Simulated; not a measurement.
Worked calculation: MOS capacitor with interface traps: C-V stretch-out, conductance peak and subthreshold swing. Computed by a small Python program that keeps every step. Command: `OMP_NUM_THREADS=1 python calculate.py 3004272 3004273 out.jsonl mostraps walk`. One thread of a shared host (Intel(R) Xeon(R) Processor @ 2.30GHz), about 0.01 s of CPU time with the checks. Intermediate numbers are printed to about 7 digits and carried at full precision; extremes and crossings named in words are read from the listed rows.

Energies at the interface are counted from the valence band. psi > 0 means bending towards depletion, so the surface potential is -psi. Boltzmann statistics, full ionisation, no quantum confinement. Traps are neutral when filled up to E_n, with a sharp (zero-temperature) occupation.

Inputs (values chosen for the exercise, modelled on InP, with an insulator like SiO2):

| quantity | value | unit |
|---|---|---|
| gap E_g | 1.37 | eV |
| electron mass m_e | 0.0782 | m_0 |
| valleys M_c | 1 | - |
| hole mass m_h | 0.583 | m_0 |
| dielectric constant eps_s | 12.8 | - |
| doping N | 1.1e+16 | cm^-3 |
| insulator constant eps_ox | 4.05 | - |
| insulator thickness t_ox | 2.8 | nm |
| work-function difference phi_ms | -0.051 | V |
| fixed charge N_f | -1.5e+12 | cm^-2 |
| trap density D_0 | 1.1e+12 | cm^-2 eV^-1 |
| neutrality level E_n | 0.468 | eV |
| capture cross-section sigma | 3e-15 | cm^2 |
| band bending towards depletion psi | 0.86 | V |
| temperature T | 200 | K |
| edge density D_1 | 4.8e+13 | cm^-2 eV^-1 |
| tail width w | 0.081 | eV |

Substrate: n-type. Trap spectrum: U-shaped.

Constants: m_0 = 9.1093837015e-31 kg; k_B = 1.380649e-23 J/K; h = 6.62607015e-34 J s; k_B = 8.617333262e-05 eV/K; eps_0 = 8.8541878128e-12 F/m; e = 1.602176634e-19 C.

## Substrate and insulator

N_c = 2 M_c (2 pi m_e k_B T/h^2)^(3/2) and N_v = 2 (2 pi m_h k_B T/h^2)^(3/2), masses in units of m_0. n_i = sqrt(N_c N_v) exp(-E_g/2 k_B T); E_F = E_g - k_B T ln(N_c/N); phi_B = (k_B T/e) ln(N/n_i); L_D = sqrt(eps_s eps_0 k_B T/(e^2 N)); C_ox = eps_ox eps_0/t_ox.

k_B T = 0.01723467 eV

n_i = 7.385014 cm^-3

bulk E_F = 1.313099 eV

phi_B = 0.6021313 V

Debye length L_D = 33.29118 nm

C_ox = 1.280695 microF/cm^2

effective density of states of the majority band = 2.987069e+17 cm^-3

## Charges at the given band bending

With u = psi/k_B T and r = (n_i/N)^2: F = sqrt(exp(-u) + u - 1 + r (exp(u) - u - 1)); Q_s = +sign(u) sqrt(2) eps_s eps_0 (k_B T/e) F/L_D; C_s = (eps_s eps_0/(sqrt(2) L_D)) |1 - exp(-u) + r (exp(u) - 1)|/F; at high frequency, below strong inversion, the terms in r are dropped. D(E) = D_0 + D_1 [exp(-E/w) + exp(-(E_g - E)/w)]. E_F at the interface is E_s = E_F - psi; Q_it = -e int from E_n to E_s of D(E) dE; C_it = e D(E_s) (per volt); V_G = phi_ms - psi - (Q_s + Q_it + e N_f)/C_ox.

E_s = 0.4530986 eV

Q_s = 0.05802287 microC/cm^2

C_s = 0.03442410 microF/cm^2

C_s at high frequency = 0.03442410 microF/cm^2

D(E_s) = 1.279182e+12 cm^-2 eV^-1

Q_it = 0.003017221 microC/cm^2

C_it = 0.2049475 microF/cm^2

gate voltage V_G = -0.7710085 V

The traps hold positive charge because E_s lies below E_n. Caution: traps deeper than about 24 k_B T and minority carriers reach equilibrium slowly or not at all, so the charges here are limits for very slow sweeps.

## Capacitances, high-low extraction and swing

C_LF = [1/C_ox + 1/(C_s + C_it)]^-1; C_HF = [1/C_ox + 1/C_s(HF)]^-1; high-low estimate D = [(1/C_LF - 1/C_ox)^-1 - (1/C_HF - 1/C_ox)^-1]/e; stretch-out |dV_G/d psi| = 1 + (C_s + C_it)/C_ox; swing factor at this bending (the subthreshold swing when psi lies between phi_B and 2 phi_B) S = ln(10) (k_B T/e)(1 + (C_s(HF) + C_it)/C_ox).

C_LF = 0.2016767 microF/cm^2

C_HF = 0.03352302 microF/cm^2

high-low estimate of D = 1.279182e+12 cm^-2 eV^-1

stretch-out = 1.186908

swing factor S = 47.10158 mV/decade

The traps add 6.35 mV/decade to the swing, whose thermal limit is 39.7.

## Conductance peak

v = sqrt(3 k_B T/m) with the majority mass; surface density n_s = N exp(-psi/k_B T); tau = 1/(sigma v n_s); for a continuum of levels G_p/omega = C_it ln(1 + omega^2 tau^2)/(2 omega tau), which peaks at omega tau = 1.98, the frequency 1.98/(2 pi tau); potential fluctuations are left out.

v = 3.410118e+07 cm/s

n_s = 2.346100e-06 cm^-3

trap time constant = 4.166418e+12 s

peak frequency = 7.563494e-14 Hz

peak of G_p/omega = 0.08246498 microF/cm^2

Caution: near and beyond midgap the traps also exchange with the minority band, so this majority-carrier time constant and peak do not apply.

## The C-V curve with and without traps

C/C_ox = 1/(1 + C_ox/(C_s + C_it)) at low frequency; without traps C_it = Q_it = 0; the high-frequency column uses C_s(HF) alone.

Along the curve:

| psi (V) | E_s (eV) | V_G (V) | V_G, no traps (V) | C_LF/C_ox | C_LF/C_ox, no traps | C_HF/C_ox | D (cm^-2 eV^-1) |
|---|---|---|---|---|---|---|---|
| -0.04310 | 1.356199 | 0.732776 | 0.198853 | 0.8553939 | 0.4164220 | 0.4164220 | 4.158021e+13 |
| 0.00862 | 1.304479 | 0.459141 | 0.125918 | 0.7523799 | 0.1847251 | 0.1847251 | 2.247656e+13 |
| 0.18100 | 1.132099 | 0.054358 | -0.064318 | 0.3407962 | 0.0574701 | 0.0574701 | 3.645081e+12 |
| 0.35100 | 0.962099 | -0.170207 | -0.242858 | 0.1799266 | 0.0409624 | 0.0409624 | 1.412375e+12 |
| 0.52200 | 0.791099 | -0.374093 | -0.420409 | 0.1506823 | 0.0335659 | 0.0335659 | 1.140541e+12 |
| 0.69200 | 0.621099 | -0.573500 | -0.595886 | 0.1460578 | 0.0291635 | 0.0291635 | 1.127078e+12 |
| 0.86300 | 0.450099 | -0.774570 | -0.771733 | 0.1580367 | 0.0261304 | 0.0261304 | 1.285900e+12 |
| 1.03000 | 0.283099 | -0.981719 | -0.943012 | 0.2561600 | 0.0239338 | 0.0239329 | 2.556747e+12 |
| 1.20000 | 0.113099 | -1.285055 | -1.117324 | 0.6246392 | 0.0386270 | 0.0221859 | 1.298079e+13 |

The same range of bending takes 2.018 V with traps and 1.316 V without: a stretch-out of 53.3 %. The minimum of C_LF/C_ox among these rows rises from 0.024 to 0.146. Fixed charge shifts both curves rigidly by +0.188 V, while the shift from trap charge changes sign where E_s passes E_n. Caution: with a gap of more than 50 k_B T deep traps and minority carriers reach equilibrium slowly or not at all, so this curve is a limit for very slow sweeps.

Checks made by the program: C_s against a finite difference of Q_s (relative difference below 1e-10); C_it against a finite difference of Q_it (relative difference 4e-10).
